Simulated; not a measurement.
Monte Carlo simulation of one carrier in a uniform electric field: one step, computed by a small program.

The force e F acts along +z. Flights end at the constant total rate Gamma; the part of Gamma that the real rates do not fill is self-scattering, which leaves k unchanged. One valley, no impurities and no intervalley scattering.

Question. Flight 1. Parabolic band: E = hbar^2 k^2/(2 m), speed v = hbar k/m, states per spin, volume and energy g(E) = m k/(2 pi^2 hbar^2). Masses are multiplied by m_0 and all formulas are in SI units. Flight: t = -ln(r1)/Gamma; k_z grows by e F t/hbar; E follows from the band; dz = (E_end - E_start)/(e F). Use row 1 of the random numbers.

Inputs (values chosen for the exercise, modelled on ZnSe): effective mass m = 0.159 m_0; lattice temperature T = 150 K; electric field F = 0.54 kV/cm.

Crystal: polar. Band: parabolic.

starting wave vector (1/nm): [0.0021, 0.11, 0.061]

Random numbers (0.02 to 0.98, from up to 60 sets tried for early real events), one row a flight, columns r1, r2, r3, r4:
```
[[0.8348, 0.0273, 0.3098, 0.7225],
 [0.7271, 0.3267, 0.5615, 0.4485],
 [0.7796, 0.9113, 0.5129, 0.6315],
 [0.8861, 0.4812, 0.7098, 0.5567],
 [0.3783, 0.5702, 0.8950, 0.6250],
 [0.1723, 0.8984, 0.9784, 0.1668],
 [0.5467, 0.1077, 0.7782, 0.2364]]
```

Gamma = 36.81968 1e12/s

Constants: e = 1.602176634e-19 C; hbar = 1.054571817e-34 J s; m_0 = 9.1093837015e-31 kg.

Give: flight time t; k at the end of the flight; energy at the end; displacement dz.

Answer.

flight time t = 4.9040 fs

k at the end of the flight (1/nm): [0.00210, 0.11000, 0.06140]

energy at the end = 3.8039 meV

displacement dz = 0.21852 nm

Timing: the run behind this needed 2.3 s (wall time) on one thread of Intel Xeon at 2.3 GHz. The host was shared, so the time is rough.
